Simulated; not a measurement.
Which input was changed? Model: Ellingham lines: oxide stability, oxygen pressures, gas ratios and reactions at interfaces. Computed by a small Python program. Command: `OMP_NUM_THREADS=1 python calculate.py 3017942 3017943 out.jsonl elling which`. One thread of a shared host (Intel(R) Xeon(R) Processor @ 2.30GHz), about 0.03 s of CPU time with the checks.

dG = dH - T dS with constant dH and dS, pure solids at unit activity unless said otherwise, pressures in bar. The gas reaction is 2 H2 + O2 -> 2 H2O. Melting, changes of phase, lower oxides and carbides, which would bend or add lines, are left out.

Inputs (values chosen for the exercise, modelled on Cr2O3 (oxide 1) and Cu2O (oxide 2)):
```
quantity                                        value       unit
dH of oxide 1                                  -751.3  kJ/mol O2
dS of oxide 1                                    -173  J/(mol K)
dH of oxide 2                                  -339.3  kJ/mol O2
dS of oxide 2                                    -142  J/(mol K)
dH of the gas reaction                           -492  kJ/mol O2
dS of the gas reaction                           -110  J/(mol K)
metal atoms per O2 in oxide 1, n             1.333333          -
activity of metal 1 in an alloy                 0.048          -
temperature T                                     825          K
gas ratio supplied, reducing over oxidising         5          -
```

Reactions per mole of O2: 4/3 Cr + O2 -> oxide 1; 4 Cu + O2 -> oxide 2. Gas buffer: H2/H2O.

Constants: R = 8.314462618 J/(mol K).

Method:
- dG = dH - T dS; metal and oxide coexist at log10 p(O2) = dG/(R T ln 10).
- Metal 2 + oxide 1 -> metal 1 + oxide 2 has dG_x = dG_2 - dG_1 per mole of O2 moved. With metal 1 dissolved at activity a the reaction gains n R T ln a; it is at equilibrium for log10 a* = -dG_x/(n R T ln 10). The lines cross at T_x = (dH_2 - dH_1)/(dS_2 - dS_1).
- log10 p(O2) of the gas = dG_gas/(R T ln 10) - 2 log10(ratio); an oxide is in equilibrium with the ratio log10 r* = (dG_gas - dG_oxide)/(2 R T ln 10).

Problem. One of these inputs alone was changed, within the range given: dS of oxide 1 (-346 to -86.5); dS of oxide 2 (-284 to -71); temperature T (412.5 to 1650); gas ratio supplied, reducing over oxidising (2.5 to 10). Which one, and to what value?

Results:
```
run     log10 r* of oxide 2   log10 a*  log10 r* of oxide 1
before            -5.669722  -18.34944             6.563234
after             -4.912335  -17.21336             6.563234
```

Solution.

Each candidate set to reproduce log10 r* of oxide 2, and what it then gives:
```
candidate                                    range searched  value needed  log10 a*  log10 r* of oxide 1
dS of oxide 1 (J/(mol K))                     -346 to -86.5     no effect         -                    -
dS of oxide 2 (J/(mol K))                       -284 to -71        -113.0   -17.213               6.5632
temperature T (K)                             412.5 to 1650         978.3   -15.284               5.2771
gas ratio supplied, reducing over oxidising       2.5 to 10     no effect         -                    -
```

Only dS of oxide 2 fits every result: it went from -142 to -113 J/(mol K). The next best candidate, temperature T, misses one result by 20 %.
